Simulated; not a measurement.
# Which input was changed?

Model: heavy doping: band filling, gap narrowing, band tails and the effective intrinsic density. Computed by a small Python program. Command: `OMP_NUM_THREADS=1 python calculate.py 3000055 3000056 out.jsonl gapnarrow which`. One thread of a shared host (Intel(R) Xeon(R) Processor @ 2.30GHz), about 0.2 s of CPU time with the checks.

An n-type crystal above its Mott density, with all dopants ionised: n = N_D - N_A, ionised centres N_I = N_D + N_A. Valleys are taken as spherical with mass m_e.

Inputs (values chosen for the exercise, modelled on GaN): gap E_g = 3.38 eV; electron mass m_e = 0.207 m_0; valleys M_c = 1; hole mass m_h = 1.35 m_0; dielectric constant eps = 9.56; donor density N_D = 5.6e+19 cm^-3; compensation ratio N_A/N_D = 0; temperature T = 300 K.

Conduction band: non-parabolic (Kane).

Constants: a_0 = 0.529177210903 angstrom; Ry = 13.605693123 eV; k_B = 8.617333262e-05 eV/K; hbar^2/(2 m_0) = 3.80998212 eV angstrom^2; e = 1.602176634e-19 C; eps_0 = 8.8541878128e-12 F/m; e^2/(4 pi eps_0) = 14.39964548 eV angstrom.

Method:
- n = N_D (1 - ratio); Ry* = Ry m_e/eps^2, a* = a_0 eps/m_e; r_s = (3/(4 pi n))^(1/3)/a*; k_F = (3 pi^2 n/M_c)^(1/3); Mott density (0.26/a*)^3.
- n = M_c (1/(2 pi^2)) (m_e/(hbar^2/2m_0))^(3/2) int sqrt(E (1 + aE)) (1 + 2 aE) f dE with a = (1 - m_e)^2/E_g, f = 1/(1 + exp((E - E_F)/k_B T)); trapezoid rule in t = sqrt(E/k_B T), step 0.02 up to 12; E_F by bisection from the band edge.
- At T = 0, E_F (1 + a E_F) = (hbar^2/2m_0) k_F^2/m_e; dn/dE_F uses f (1 - f)/k_B T in place of f.
- Screening: q^2 = (e/(eps eps_0)) dn/dE_F. Exchange lowers the conduction band by (1/pi) k_F e^2/(4 pi eps_0 eps) (T = 0 Hartree-Fock at k_F, taken as a rigid shift). Screening raises the valence band by (q/2) e^2/(4 pi eps_0 eps) (static Coulomb hole). The narrowing is the sum; electron correlation and carrier-ion shifts are left out. Root-mean-square potential of randomly placed ions: V_rms = (e^2/(4 pi eps_0 eps)) sqrt(2 pi N_I/q).
- Absorption edge of a direct gap, from the valence band at k_F (T = 0 value) to the Fermi level: E_g - narrowing + E_F + (hbar^2/2m_0) k_F^2/m_h, k_F = (3 pi^2 n)^(1/3); the shift is the edge less E_g. n p/n_i^2 = exp(narrowing/k_B T) x (n/N) exp(-E_F/k_B T), N being the limit of n exp(-E_F/k_B T) far below the edge (taken at E_F = -12 k_B T); apparent narrowing = k_B T ln(n p/n_i^2).

Problem. One of these inputs alone was changed, within the range given: electron mass m_e (0.1035 to 0.414); dielectric constant eps (4.78 to 19.12); temperature T (150 to 600); gap E_g (1.69 to 6.76). Which one, and to what value?

Results:
```
run     apparent narrowing (meV)  shift of the absorption edge (meV)  E_F above the band edge (meV)
before                 -44.19065                            165.0915                       243.7982
after                   10.05773                            110.8431                       243.7982
```

Solution.

Each candidate set to reproduce apparent narrowing, and what it then gives:
```
candidate                 range searched  value needed  shift of the absorption edge (meV)  E_F above the band edge (meV)
electron mass m_e (m_0)  0.1035 to 0.414        0.2726                              100.24                         186.73
dielectric constant eps    4.78 to 19.12         7.100                              110.84                         243.80
temperature T (K)             150 to 600  out of reach                                   -                              -
gap E_g (eV)                1.69 to 6.76  out of reach                                   -                              -
```

Only dielectric constant eps fits every result: it went from 9.56 to 7.10. The next best candidate, electron mass m_e, misses one result by 23 %.

Caution: the screening length is well below a*, where static Thomas-Fermi screening overstates the Coulomb hole.
